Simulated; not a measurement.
Current of a Schottky diode by thermionic-emission-diffusion theory, and its read-back from I-V-T and C-V data. Changing the doping N. Computed by a small Python program. Command: `OMP_NUM_THREADS=1 python calculate.py 3030456 3030457 out.jsonl schottky sweep`. One thread of a shared host (Intel(R) Xeon(R) Processor @ 2.30GHz), about 0.01 s of CPU time with the checks.

Full ionisation, no tunnelling, no recombination current. V is the voltage across the junction itself, forward positive.

Inputs (values chosen for the exercise, modelled on n-type 4H-SiC): Richardson constant A* = 143 A/(cm^2 K^2); effective density of states at 300 K, N_c = 1.7e+19 1/cm^3; permittivity eps = 9.7; mobility mu = 730 cm^2/(V s); barrier without image force phi_0 (mean) = 1.39 eV; series resistance R_s = 1 milliohm cm^2; junction voltage V = 0.52 V; temperature T = 300 K; standard deviation sigma = 52 meV; relative change of sigma^2 with bias, rho = 0.5 1/V.

Barrier: Gaussian spread of heights.

Constants: k_B = 8.617333262e-05 eV/K; e = 1.602176634e-19 C; eps_0 = 8.8541878128e-12 F/m.

Method:
- N_c(T) = N_c (T/300 K)^(3/2); V_bi = phi_0 - (k_B T/e) ln(N_c(T)/N); surface field F = sqrt(2 e N (V_bi - V - k_B T/e)/(eps eps_0)); image lowering d_phi = sqrt(e F/(4 pi eps eps_0)); effective barrier phi = phi_0 - d_phi - sigma^2 (1 - rho V)/(2 k_B T).
- Collection velocity v_R = A* T^2/(e N_c(T)); diffusion velocity v_D = mu F; J = e N_c(T) v_R/(1 + v_R/v_D) exp(-phi/k_B T) [exp(e V/k_B T) - 1].
- Terminal voltage V + J R_s.
- Ideality n = (e/k_B T)/(d ln J/dV) by a central difference of +/- 1 mV; J_0 = J exp(-e V/(n k_B T)); apparent barrier phi_IV = k_B T ln(A* T^2/J_0); a C-V plot gives phi_CV = phi_0, the mean without lowering.

One run for each value:
```
doping N (1/cm^3)  ideality factor n  image lowering (meV)  current density J (A/cm^2)  v_D (cm/s)
1.00e+14                      1.0464                  8.14                  7.7901e-08  3.2547e+06
3.70e+14                      1.0426                 11.46                  1.2541e-07  6.4562e+06
1.40e+15                      1.0402                 16.22                  1.9124e-07  1.2934e+07
5.00e+15                      1.0398                 22.59                  2.8121e-07  2.5104e+07
1.80e+16                      1.0413                 31.52                  4.3033e-07  4.8859e+07
6.80e+16                      1.0448                 44.50                  7.4363e-07  9.7381e+07
2.50e+17                      1.0502                 62.35                  1.5175e-06  1.9115e+08
3.40e+18                      1.0688                122.39                  1.5761e-05  7.3656e+08
```

Give the missing row, doping N (1/cm^3) = 9.20e+17.

Computed row:
```
doping N (1/cm^3)  ideality factor n  image lowering (meV)  current density J (A/cm^2)  v_D (cm/s)
9.20e+17                      1.0579                 87.32                  4.0356e-06  3.7499e+08
```

Interpolating between the two neighbouring rows (the first column on a logarithmic scale, the others too where they are positive) misses most in current density J (A/cm^2), by 21 %. Over the rows, ideality factor n goes from 1.05 through a minimum among these rows, 1.04 at 5.00e15, to 1.07; image lowering (meV) rises from 8.14 to 122 (exponent d ln y / d ln x about 0.26 throughout); current density J (A/cm^2) rises from 7.79e-8 to 1.58e-5 (exponent d ln y / d ln x 0.36 between the first rows and 1.0 between the last). The exponent of image lowering stays between 0.26 and 0.26, near 0.25: F grows as N^(1/2) and the lowering as F^(1/2). Tunnelling, left out, adds to n at the high end.

Extremes, crossings and ranges named in words are read from the listed rows.
